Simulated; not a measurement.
Crystal pulling from the melt: segregation, interface stability, heat balance and point-defect regime. From one set of inputs to another, one input at a time. Computed by a small Python program. Command: `OMP_NUM_THREADS=1 python calculate.py 3018478 3018479 out.jsonl pull ladder`. One thread of a shared host (Intel(R) Xeon(R) Processor @ 2.30GHz), about 0.04 s of CPU time with the checks.

A dilute solute; steady pulling with a flat interface unless it is found unstable.

The inputs printed are set A. Set A is modelled on germanium in silicon; the values taken over come from a set modelled on antimony in silicon. Inputs not listed in the table keep their values of set A, so the rows need not describe a real material.

Inputs (values chosen for the exercise, modelled on germanium in silicon):

| quantity | value | unit |
|---|---|---|
| equilibrium coefficient k0 | 0.33 | - |
| initial melt concentration C0 | 1e+20 | 1/cm^3 |
| diffusivity in the melt D | 0.00015 | cm^2/s |
| kinematic viscosity nu | 0.0034 | cm^2/s |
| crystal rotation | 8 | rpm |
| pull rate V | 0.57 | mm/min |
| gradient in the melt G_L | 8.9 | K/cm |
| solid conductivity k_S | 20.8 | W/(m K) |
| melt conductivity k_L | 60.9 | W/(m K) |
| latent heat per volume L | 4280 | J/cm^3 |
| melting point T_m | 1685 | K |
| interface energy gamma | 0.34 | J/m^2 |
| frozen fraction g | 0.82 | - |
| critical ratio xi_c | 0.14 | mm^2/(min K) |

Loss from the melt surface: none.

Constants: k_B = 1.380649e-23 J/K.

Method:
- delta = 1.61 D^(1/3) nu^(1/6) omega^(-1/2), omega = 2 pi rpm/60; k_eff = k0/[k0 + (1 - k0) exp(-V delta/D)] (Burton, Prim and Slichter); the melt at the interface is enriched by k_eff/k0.
- Axial profile: C_s = k_eff C0 (1 - g)^(k_eff - 1); bulk melt C_L = C_s/k_eff. Usable fraction: the g at which C_s has changed by 30 % from its first value (0.99 at most).
- k_S G_S = k_L G_L + L V; the largest rate for this G_S, with G_L = 0, is k_S G_S/L. Voronkov: the crystal grows vacancy-rich if V/G_S > xi_c and interstitial-rich if below; at fixed G_L the neutral rate solves V = xi_c G_S(V).
- Liquidus slope per concentration (van 't Hoff): |m| = k_B T_m^2 (1 - k0)/L. Solute gradient at the interface: G_C = (V/D) C_s (1 - k0)/k0. Constitutional supercooling sets in when |m| G_C > G_L. Critical C_s from the equality.
- Mullins-Sekerka for a thick solute layer: a ripple of wave number w grows if S(w) = -Gam w^2 - G* + |m| G_C (w* - V/D)/(w* - (1 - k0) V/D) > 0, Gam = gamma T_m/L, G* = (k_S G_S + k_L G_L)/(k_S + k_L), w* = V/(2D) + sqrt((V/(2D))^2 + w^2).
- The critical C_s is that at which the maximum of S over w is zero.

Each row keeps all changes above it:

| input moved | from | to | C_s (1/cm^3) | critical C_s (1/cm^3) | critical C_s, Mullins-Sekerka (1/cm^3) |
|---|---|---|---|---|---|
| set A | - | - | 1.1029e+20 | 1.1279e+20 | 2.3783e+20 |
| melt conductivity k_L (W/(m K)) | 60.9 | 59.1 | 1.1029e+20 | 1.1279e+20 | 2.3796e+20 |
| crystal rotation (rpm) | 8 | 5 | 1.1165e+20 | 1.1279e+20 | 2.3796e+20 |
| initial melt concentration C0 (1/cm^3) | 1e+20 | 3.2e+18 | 3.5729e+18 | 1.1279e+20 | 2.3796e+20 |
| diffusivity in the melt D (cm^2/s) | 0.00015 | 0.00019 | 3.5429e+18 | 1.4287e+20 | 3.0017e+20 |
| gradient in the melt G_L (K/cm) | 8.9 | 20 | 3.5429e+18 | 3.2106e+20 | 5.6753e+20 |
| equilibrium coefficient k0 | 0.33 | 0.024 | 5.1537e+17 | 1.1004e+19 | 1.9144e+19 |
| solid conductivity k_S (W/(m K)) | 20.8 | 23.1 | 5.1537e+17 | 1.1004e+19 | 1.8609e+19 |

C_s goes from 1.10e20 to 5.15e17, a factor 0.00467 in all. The largest single move comes from initial melt concentration C0 (a factor 0.0320). Critical C_s goes from 1.13e20 to 1.10e19, a factor 0.0976 in all. The largest single move comes from equilibrium coefficient k0 (a factor 0.0343), and gradient in the melt G_L works against it (a factor 2.25). Critical C_s, Mullins-Sekerka goes from 2.38e20 to 1.86e19, a factor 0.0782 in all. The largest single move comes from equilibrium coefficient k0 (a factor 0.0337), and gradient in the melt G_L works against it (a factor 1.89). The single moves hold for this order of the switches; the total does not depend on the order.

Caution (rows set A, melt conductivity k_L, crystal rotation, initial melt concentration C0, diffusivity in the melt D, equilibrium coefficient k0, solid conductivity k_S): the onset wavelength exceeds the stirred boundary layer, so flow cuts off the solute field assumed in this theory.

Extremes, crossings and ranges named in words are read from the listed rows.
